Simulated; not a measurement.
Sublimation growth of silicon carbide: vapour species, transport through an inert gas, growth rate and heat balance: one step, computed by a small program.

One-dimensional transport from source to seed; both surfaces are in equilibrium with SiC and carbon. Silicon is in excess in the vapour, so the carbon flux sets the growth. Molar volume of SiC 12.47 cm^3/mol; masses 28.09, 68.18 and 52.11 g/mol for Si, Si2C and SiC2.

Question. Vapour at seed and source. log10(p_i/Pa) = A_i - B_i/T. Si/C = (p_Si + 2 p_Si2C + p_SiC2)/(p_Si2C + 2 p_SiC2); the carbon carried is p_Si2C + 2 p_SiC2.

Inputs (values chosen for the exercise, of the order of those over SiC in contact with graphite):

| quantity | value | unit |
|---|---|---|
| A(Si) | 12.83 | - |
| B(Si) | 27540 | K |
| A(Si2C) | 14.87 | - |
| B(Si2C) | 34180 | K |
| A(SiC2) | 15.15 | - |
| B(SiC2) | 34110 | K |
| seed temperature T | 2480 | K |
| source less seed temperature | 17 | K |

Give: pressures at the seed; pressures at the source; Si/C in the vapour at the seed; total at the source; ratio of carbon carried, source over seed.

Answer.

pressures at the seed (Pa): Si 53.108, Si2C 12.239, SiC2 24.887

pressures at the source (Pa): Si 63.207, Si2C 15.191, SiC2 30.875

Si/C in the vapour at the seed = 1.6525

total at the source = 109.27 Pa

ratio of carbon carried, source over seed = 1.2407

Si is the main species at the seed.
